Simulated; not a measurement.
Inside a calculation: virtual-crystal alloy A(1-x)B(x) in sp3s* tight binding. Values are carried at full precision from step to step, so a last printed digit may differ when a step is redone from the rounded ones.

Virtual crystal: a(x) = (1 - x) aA + x aB (Vegard); the six levels are averaged linearly; the seven couplings follow Harrison's rule, V(x) a(x)^2 = (1 - x) V_A aA^2 + x V_B aB^2. No spin-orbit coupling and no disorder. Gaps are measured from the top of the valence band at Gamma; the Delta value is the minimum on (kx,0,0) for kx from 0.5 to 1.

Values chosen for the exercise (A near a published set for GaSb, B for GaAs; such sets place X and L only to about 0.5 eV; not measured data):
- aA = 6.1 angstrom (lattice constant of A)
- aB = 5.648 angstrom (of B)
- pA = (-7.343, 0.855, -3.899, 2.91, 6.629, 5.97, -6.159, 1.584, 4.125, 4.948, 4.653, 4.986, 4.23) eV (order Esa, Epa, Esc, Epc, Exa, Exc, Vss, Vxx, Vxy, Vsapc, Vscpa, Vxapc, Vpaxc)
- pB = (-8.347, 1.043, -2.663, 3.662, 8.566, 6.753, -6.47, 1.959, 5.085, 4.496, 5.792, 4.83, 4.817) eV (the same for B)
- x = 0.11 (fraction of B)

## Parameters of the alloy

Form a(x) and the thirteen parameters.

a(x) = 6.0503 angstrom

parameters (eV): Esa -7.4534, Epa 0.8757, Esc -3.7630, Epc 2.9927, Exa 6.8421, Exc 6.0561, Vss -6.1922, Vxx 1.6208, Vxy 4.2193, Vsapc 4.9074, Vscpa 4.7647, Vxapc 4.9738, Vpaxc 4.2886

Against a plain linear average the 1/a^2 rule changes Vss by +1.0 meV and Vxy by -11.3 meV.

## Levels at Gamma

The parameters stand in the order Esa, Epa, Esc, Epc, Exa, Exc, Vss, Vxx, Vxy, Vsapc, Vscpa, Vxapc, Vpaxc. At k = 0 the s levels are the roots of [[Esa, Vss], [Vss, Esc]] and the p levels those of [[Epa, Vxx], [Vxx, Epc]]; the direct gap runs from the lower p root to the lower of the two upper roots.

s roots (eV): [-12.0695, 0.8530]

p roots (eV): [-0.0016, 3.8700]

direct gap = 0.8547 eV

The lowest empty level at Gamma is s-like.

## The Hamiltonian at L

sp3s* tight binding, nearest neighbours only: anion (a) at 0, cation (c) at a/4 (1,1,1), orbitals s, px, py, pz, s* on each; k in units of 2 pi/a. With phases e_j = exp(i (pi/2) k.n_j) for n = (1,1,1), (1,-1,-1), (-1,1,-1), (-1,-1,1): g0 = (e1+e2+e3+e4)/4, g1 = (e1+e2-e3-e4)/4, g2 = (e1-e2+e3-e4)/4, g3 = (e1-e2-e3+e4)/4. The diagonal holds the levels Esa, Epa, Exa (s*) and Esc, Epc, Exc. Anion-cation block: <sa|sc> = Vss g0; <sa|xc> = Vsapc g1; <xa|sc> = -Vscpa g1; <xa|xc> = Vxx g0; <xa|yc> = <ya|xc> = Vxy g3, <xa|zc> = <za|xc> = Vxy g2, <ya|zc> = <za|yc> = Vxy g1; <s*a|xc> = Vxapc g1; <xa|s*c> = -Vpaxc g1; y and z take g2 and g3 in place of g1; s-s* and s*-s* vanish.

k = (1/2,1/2,1/2); parameters in the order Esa, Epa, Esc, Epc, Exa, Exc, Vss, Vxx, Vxy, Vsapc, Vscpa, Vxapc, Vpaxc.

g0, g1, g2, g3: [0.3536-0.3536i, -0.3536+0.3536i, -0.3536+0.3536i, -0.3536+0.3536i]

H (eV), rows sa, xa, ya, za, s*a, sc, xc, yc, zc, s*c and columns alike:
```
[[-7.4534, 0, 0, 0, 0, -2.1893+2.1893i, -1.7350+1.7350i, -1.7350+1.7350i, -1.7350+1.7350i, 0],
 [0, 0.8757, 0, 0, 0, 1.6846-1.6846i, 0.5730-0.5730i, -1.4917+1.4917i, -1.4917+1.4917i, 1.5162-1.5162i],
 [0, 0, 0.8757, 0, 0, 1.6846-1.6846i, -1.4917+1.4917i, 0.5730-0.5730i, -1.4917+1.4917i, 1.5162-1.5162i],
 [0, 0, 0, 0.8757, 0, 1.6846-1.6846i, -1.4917+1.4917i, -1.4917+1.4917i, 0.5730-0.5730i, 1.5162-1.5162i],
 [0, 0, 0, 0, 6.8421, 0, -1.7585+1.7585i, -1.7585+1.7585i, -1.7585+1.7585i, 0],
 [-2.1893-2.1893i, 1.6846+1.6846i, 1.6846+1.6846i, 1.6846+1.6846i, 0, -3.7630, 0, 0, 0, 0],
 [-1.7350-1.7350i, 0.5730+0.5730i, -1.4917-1.4917i, -1.4917-1.4917i, -1.7585-1.7585i, 0, 2.9927, 0, 0, 0],
 [-1.7350-1.7350i, -1.4917-1.4917i, 0.5730+0.5730i, -1.4917-1.4917i, -1.7585-1.7585i, 0, 0, 2.9927, 0, 0],
 [-1.7350-1.7350i, -1.4917-1.4917i, -1.4917-1.4917i, 0.5730+0.5730i, -1.7585-1.7585i, 0, 0, 0, 2.9927, 0],
 [0, 1.5162+1.5162i, 1.5162+1.5162i, 1.5162+1.5162i, 0, 0, 0, 0, 0, 6.0561]]
```

## Levels at L

Diagonalise H; four bands are filled. The top of the valence band is the lower p root at Gamma.

levels (eV): [-10.4322, -6.5500, -1.1718, -1.1718, 1.0265, 2.6965, 5.0402, 5.0402, 8.1283, 10.6811]

gap from the valence top to L = 1.0281 eV

## The three valleys

The same at Gamma, along Delta and at L.

gaps (eV): Gamma 0.8547, Delta 1.2522, L 1.0281

position of the Delta minimum = 0.866 2 pi/a

In this model the alloy is direct, with its lowest valley at Gamma and the next 173 meV above. So small a spacing lies within the error of the model, so its order says little about the real alloy. The bowing from disorder and bond relaxation, left out here, lowers real gaps, by tenths of an eV in badly matched pairs.

## Checks

- Direct gap from the blocks against the full matrix: both 0.854661.

A small program: `OMP_NUM_THREADS=1 python calculate.py 1450204 1450205 out.jsonl`; about 0.07 s, one thread, shared Intel(R) Xeon(R) Processor @ 2.30GHz.
